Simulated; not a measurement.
# Charge stability of a double quantum dot, constant-interaction model with a charge sensor, step by step

Numbers from a small program (`OMP_NUM_THREADS=1 python calculate.py 2470008 2470009 out.jsonl`; about 0.01 s on one thread of a shared Intel Xeon 2.30GHz). Printed values are rounded.

Capacitance matrix C = [[C1, -Cm], [-Cm, C2]], C1 = G1 + X1 + Cm + L1, C2 = G2 + X2 + Cm + L2. Gate charges n1 = (G1 V1 + X1 V2)/q, n2 = (X2 V1 + G2 V2)/q. The state (N1, N2) has U = (1/2) d^T E d with d = (N1 - n1, N2 - n2) and E = q^2 C^(-1). Leads at 0 V; no tunnel coupling, spin or level spacing. The sensor reads s1 <N1> + s2 <N2>.

Parameters, values chosen for the exercise: gate 1 to dot 1 G1 = 13 aF; gate 2 to dot 2 G2 = 11 aF; gate 2 to dot 1 X1 = 1 aF; gate 1 to dot 2 X2 = 2.2 aF; between the dots Cm = 25 aF; dot 1 to leads and ground L1 = 35 aF; dot 2 to leads and ground L2 = 28 aF; sensor weight of dot 1 s1 = 0.66; sensor weight of dot 2 s2 = 0.44; temperature T = 0.92 K; voltage of gate 1 V1 = 19.2 mV; voltage of gate 2 V2 = 15 mV.

Constants: q = 1.602176634e-19 C, kB = 1.380649e-23 J/K, Vt = kB T/q. Results are converted to the units shown.

## Charging energies and lever arms

E = q^2 C^(-1) holds EC1, EC2 on the diagonal and ECm off it; the lever arms are A = C^(-1) [[G1, X1], [X2, G2]] (row: dot, column: gate).

C (aF):
```
     1     2
1   74   -25
2  -25  66.2
```

E (meV):
```
         1        2
1  2.48173  0.93721
2  0.93721  2.77414
```

lever arms (eV/V):
```
          1         2
1  0.214236  0.079835
2  0.114137  0.196312
```

gate charges: n1 1.65150, n2 1.29349

ECm is 35.7 % of the geometric mean of EC1 and EC2.

## Energies and occupation of the charge states

U for N1, N2 = 0, 1, 2; p is proportional to exp(-U/kB T), normalised over these nine states.

```
state  U (meV)         p
(0,0)  7.70721  0.000000
(0,1)  3.95815  0.000000
(0,2)  2.98324  0.000000
(1,0)  3.63722  0.000000
(1,1)  0.82537  0.000271
(1,2)  0.78767  0.000436
(2,0)  2.04896  0.000000
(2,1)  0.17432  0.999281
(2,2)  1.07382  0.000012
```

mean charges: <N1> 1.99929, <N2> 1.00045
sensor signal = 1.75973

The ground state is (2,1), 0.613 meV (7.74 kB T) below (1,2).

## Triple points

The states (0,0), (1,0), (0,1) meet where E n = (EC1/2, EC2/2), and (1,1), (1,0), (0,1) where E n = (EC1/2 + ECm, EC2/2 + ECm); the gate voltages follow from n.

gate charges:
```
                      n1        n2
electron point  0.356685  0.379498
hole point      0.643315  0.620502
```

gate voltages (mV):
```
                     V1       V2
electron point  4.03279  4.72093
hole point      7.34630  7.56850
```

distance between the points = 4.36898 mV

The line between the two points is the (1,0)-(0,1) transition, where an electron moves from dot to dot.
